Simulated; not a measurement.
Worked calculation: liquidus of a compound AB in a simple-solution melt, liquid-phase epitaxy and vapour pressures. Computed by a small Python program that keeps every step. Command: `OMP_NUM_THREADS=1 python calculate.py 3008329 3008330 out.jsonl liq35 walk`. One thread of a shared host (Intel(R) Xeon(R) Processor @ 2.30GHz), about 0.03 s of CPU time with the checks. Intermediate numbers are printed to about 6 digits and carried at full precision; extremes and crossings named in words are read from the listed rows.

x is the atom fraction of B in the melt. The melt is a simple solution: R T ln gamma_B = W (1 - x)^2, R T ln gamma_A = W x^2, W = a + b T. The solid AB is stoichiometric.

Inputs (values chosen for the exercise, modelled on GaAs for the melt): melting point T_F = 1511 K; entropy of fusion S_F = 67.6 J/(mol K); interaction a = 20.4 kJ/mol; interaction slope b = -37 J/(mol K); saturation temperature T = 1205 K; step dT = 11 K; cooling rate c = 0.45 K/min; growth time t = 0.71 min; diffusivity in the melt D = 2.2e-05 cm^2/s; molar volume of the melt V_L = 12.1 cm^3/mol; lattice constant a0 = 5.653 angstrom; melt depth w = 4.6 mm; heat of evaporation of A = 236 kJ/mol; entropy of evaporation of A = 109 J/(mol K); heat of evaporation of B as (1/2) B2 = 74.5 kJ/mol; entropy of evaporation of B as (1/2) B2 = 67.4 J/(mol K).

Growth programme: step cooling.

Constants: R = 8.314462618 J/(mol K); N_A = 6.02214076e+23 1/mol; k_B = 8.617333262e-05 eV/K.

## Solubility on the A-rich side

Liquidus (Vieland): f(x) = R T ln[4 x (1 - x)] + 2 W (1/2 - x)^2 + S_F (T_F - T) = 0. Newton steps with f' = (1 - 2x)[R T/(x (1 - x)) - 2 W], from the dilute estimate x = (1/4) exp[-(S_F (T_F - T) + W/2)/(R T)]; stop below 1e-13; f under 1e-6 shown as 0.

W = -24.185 kJ/mol

Newton steps:
```
step         x     f (J/mol)  f' (J/mol)
1     0.106036   3.46208e+03      121391
2     0.077516  -4.88468e+02      159261
3     0.080583  -8.15234e+00      154008
4     0.080636  -2.31283e-03      153921
5     0.080636             0      153921
```

solubility x = 0.0806356

The dilute estimate is 1.315 of the root. An ideal melt (W = 0) would dissolve x = 0.0328; the B-rich branch lies at 1 - x.

## Slope of the liquidus

dx/dT = -(df/dT)/f', df/dT = R ln[4 x (1 - x)] + 2 b (1/2 - x)^2 - S_F, f' = (1 - 2x)[R T/(x (1 - x)) - 2 W]. Concentrations: C_L = x N_A/V_L in the melt, C_S = 4/a0^3 in the solid; m = dT/dC_L.

dx/dT = 5.89400e-04 1/K

C_L = 4.01322e+21 1/cm^3

C_S = 2.21423e+22 1/cm^3

slope m = 3.40898e-20 K cm^3

apparent heat of solution k_B T^2 d ln x/dT = 0.914598 eV

## Layer thickness

Semi-infinite melt (Hsieh): step d = 2 dT sqrt(D t/pi)/(C_S m); ramp d = (4/3) c sqrt(D/pi) t^(3/2)/(C_S m); supercooling is their sum. A melt of depth w can give at most w (undercooling)/(C_S m).

thickness d = 5.03404 micrometre

largest thickness from this melt = 67.0353 micrometre

sqrt(D t)/w = 0.0665516

The layer uses 8 % of what the melt could give.

## Three programmes

The formulas are those given above.

Thickness (micrometre):
```
t (min)     step         ramp  supercooling  sqrt(D t) (mm)
0.2       2.6718  1.45734e-02        2.6864         0.16248
0.5       4.2245  5.76065e-02        4.2821         0.25690
1.0       5.9743  1.62936e-01        6.1372         0.36332
2.0       8.4489  4.60852e-01        8.9098         0.51381
5.0      13.3590  1.82168e+00       15.1806         0.81240
10.0     18.8924  5.15248e+00       24.0449         1.14891
20.0     26.7179  1.45734e+01       41.2913         1.62481
```

Step cooling goes as t^(1/2), ramp cooling as t^(3/2); they are equal at t = 3 dT/(2 c) = 36.7 min. The local exponent of their sum runs from 0.51 to 0.78. Rows with sqrt(D t) above about half the depth of 4.6 mm are overestimates.

## Vapour pressures and congruent evaporation

Over the A-rich liquidus: p_A = gamma_A (1 - x) exp(S_A/R - H_A/(R T)), p_B2 = [gamma_B x exp(S_B/R - H_B/(R T))]^2, in bar. Free evaporation is congruent while the A flux over this liquidus is at least the B flux; with A and B2 taken as equal in mass for the estimate, T_c solves p_A = 2 p_B2.

log10 p_A = -4.57985

log10 p_B2 = -3.37682

congruent temperature T_c = 907.376 K

T is above T_c: in vacuum B leaves faster and droplets of A form unless a B flux is supplied.

## The liquidus

The formulas are those given above.

Solubility; ideal: W = 0; dilute: (1/4) exp[-(S_F (T_F - T) + W/2)/(R T)]:
```
T (K)            x        ideal       dilute  W (kJ/mol)
756    1.35868e-04  7.44132e-05  1.35894e-04      -7.572
876    1.56652e-03  6.89720e-04  1.57216e-03     -12.012
997    9.92740e-03  3.79490e-03  1.02208e-02     -16.489
1118   3.89426e-02  1.45577e-02  4.43093e-02     -20.966
1239   1.02130e-01  4.38795e-02  1.44240e-01     -25.443
1360   2.02889e-01  1.14470e-01  3.80597e-01     -29.920
1451   3.14970e-01  2.32830e-01  7.09691e-01     -33.287
1496   4.08272e-01  3.60101e-01  9.39116e-01     -34.952
```

x over the ideal value is 1.83 in the first row and 1.13 in the last, and lies between 1.13 and 2.68: W > 0 lowers the solubility and W < 0 raises it, by about exp(-W/(2 R T)) when dilute. The dilute form is within 5 % in 3 of the eight rows. Near T_F the liquidus closes as a parabola about x = 1/2.

Checks made by the program: x against bracketed root finding (relative difference below 1e-10).
